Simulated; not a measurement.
Diffusion-limited precipitation (Ham) of oxygen in silicon, with curvature and internal gettering: one step, computed by a small program.

N equal spheres grow from a supersaturated solution; each draws the steady flux of an isolated sphere, and the matrix concentration C falls as they grow.

Question. Growth for the time t. dr/dt = D (C - C* exp(l/r))/(C_p r), C = C0 - (4 pi/3) N C_p (r^3 - r0^3), integrated adaptively (tolerance 1e-10); oxygen precipitated = C0 - C, its share of the excess = (C0 - C)/(C0 - C*).

Inputs (values chosen for the exercise, modelled on interstitial oxygen and iron in Czochralski silicon):
```
quantity                                 value    unit
oxygen concentration C0                9.4e+17  1/cm^3
oxygen density in the precipitate C_p  4.6e+22  1/cm^3
precipitate density N                  2.6e+08  1/cm^3
starting radius r0                        0.85      nm
temperature T                             1050       C
time t                                    0.57       h
```

solubility C* = 1.250045e+17 1/cm^3

diffusivity D = 4.127540e-11 cm^2/s

supersaturation S = 7.519727

capillary length l = 1.190008 nm

Give: radius r; oxygen precipitated; share of the excess precipitated.

Answer.

radius r = 17.137 nm

oxygen precipitated = 2.5208e+14 1/cm^3

share of the excess precipitated = 3.0930e-04

The run behind this took 0.03 s of wall time on one thread of Intel Xeon at 2.3 GHz. The host was shared with other jobs.
